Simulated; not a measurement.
# Worked calculation: p-channel MOS with a buried SiGe layer: buried and surface channels

Numbers from a small program (`OMP_NUM_THREADS=1 python calculate.py 2042082 2042083 out.jsonl`; about 0.02 s on one thread of a shared Intel Xeon 2.30GHz). Printed values are rounded.

Gate, insulator, undoped silicon cap (tc), undoped SiGe layer (tw), n-type body with full ionisation. One permittivity for all semiconductor layers. u is the upward band bending at the top of the SiGe layer, where the buried holes p2 sit as a sheet; the surface holes p1 sit at the insulator. Each sheet is one two-dimensional band: p = D Vt ln(1 + exp(eta)), D = m m0 q/(pi hbar^2). E0 = Eg - Vt ln(Nc/Nd) is the height of the Fermi level above the valence edge in the neutral body. Cox = eps0 eox/tox.

Values chosen for this exercise; band and dielectric values close to those of silicon: temperature T = 300 K; band gap Eg = 1.12 eV; relative permittivity eps_r = 11.8; conduction-band density of states at T Nc = 2.84e19 cm^-3; relative permittivity of the gate insulator (close to silicon dioxide) eox = 3.9; insulator thickness tox = 1.2 nm; donor density of the body below the channel Nd = 3.5e16 cm^-3; flat-band voltage Vfb = 0.22 V; germanium fraction of the buried layer x = 0.35; valence-band offset per unit of x kv = 0.71 eV; silicon cap thickness tc = 1.3 nm; thickness of the SiGe layer tw = 5.8 nm; density-of-states mass of holes at the surface m1 = 0.49 m0; density-of-states mass of holes in the SiGe m2 = 0.29 m0; hole mobility at the surface u1 = 100 cm^2/(V s); hole mobility in the SiGe u2 = 250 cm^2/(V s); quantisation energy, taken equal in both channels Eq = 0.05 eV; gate voltage Vg = -1.28 V.

Constants: q = 1.602176634e-19 C, kB = 1.380649e-23 J/K, hbar = 1.054571817e-34 J s, m0 = 9.1093837015e-31 kg, Vt = kB T/q, eps0 = 8.8541878128e-14 F/cm where lengths are in cm. Results are converted to the units shown.

Range of the model: Fixed quantisation energies and sheet charges are rough: real levels rise with the field, and thin caps let the two channels merge.

## Starting value

u = 0.79 V.

u at the start = 0.79 V

## Iteration 1: new u

Depletion below the SiGe: u - Vt = q Nd W^2/(2 eps0 eps_r) + q Nd W tw/(eps0 eps_r); N_dep = Nd W; eta2 = (u + kv x - Eq - E0)/Vt; us = u + q (N_dep + p2) tc/(eps0 eps_r); eta1 = (us - Eq - E0)/Vt; Vg = Vfb - us - q (N_dep + p1 + p2)/Cox. Newton step u(new) = u - (Vg(u) - Vg)/s, s = dVg/du by central differences over 1e-6 V.

W = 163.044 nm
N_dep = 5.70655e11 cm^-2
p2 = 5.61845e12 cm^-2
us = 0.913382 V
p1 = 2.05764e11 cm^-2
Vg(u) = -1.04943 V
s = -9.97900
u after iteration 1 = 0.813105 V

## Iteration 2: new u

As before.

W = 165.575 nm
N_dep = 5.79512e11 cm^-2
p2 = 8.09358e12 cm^-2
us = 0.986006 V
p1 = 2.67582e12 cm^-2
Vg(u) = -1.39788 V
s = -24.1547
u after iteration 2 = 0.808225 V

## Iteration 3: new u

As before.

W = 165.044 nm
N_dep = 5.77652e11 cm^-2
p2 = 7.55108e12 cm^-2
us = 0.970274 V
p1 = 1.61967e12 cm^-2
Vg(u) = -1.29304 V
s = -19.0008
u after iteration 3 = 0.807539 V

## Course of the iteration

Stop when the step is below 1e-10 V, or after 40 iterations.

Course of the iteration:
```
iteration  u before the step (V)  step (V)
1                           0.79    0.0231
2                       0.813105  -4.88e-3
3                       0.808225  -6.86e-4
4                       0.807539  -1.18e-5
5                       0.807527  -3.37e-9
6                       0.807527   < 1e-14
```

Converged in 6 iterations.

## Hole sheets and mean mobility

converged u = 0.807527 V

Depletion below the SiGe: u - Vt = q Nd W^2/(2 eps0 eps_r) + q Nd W tw/(eps0 eps_r); N_dep = Nd W; eta2 = (u + kv x - Eq - E0)/Vt; us = u + q (N_dep + p2) tc/(eps0 eps_r); eta1 = (us - Eq - E0)/Vt; Vg = Vfb - us - q (N_dep + p1 + p2)/Cox. Share p2/(p1 + p2); mean mobility (u1 p1 + u2 p2)/(p1 + p2); field in the cap q (N_dep + p2)/(eps0 eps_r).

p2 = 7.47420e12 cm^-2
p1 = 1.50279e12 cm^-2
share in the SiGe = 83.2595 %
mean mobility = 224.889 cm^2/(V s)
field in the cap = 1.23470 MV/cm
drop across the cap = 0.160511 V

The drop across the cap is 0.646 of the offset kv x = 0.248 eV, so the surface is the shallower well for holes.
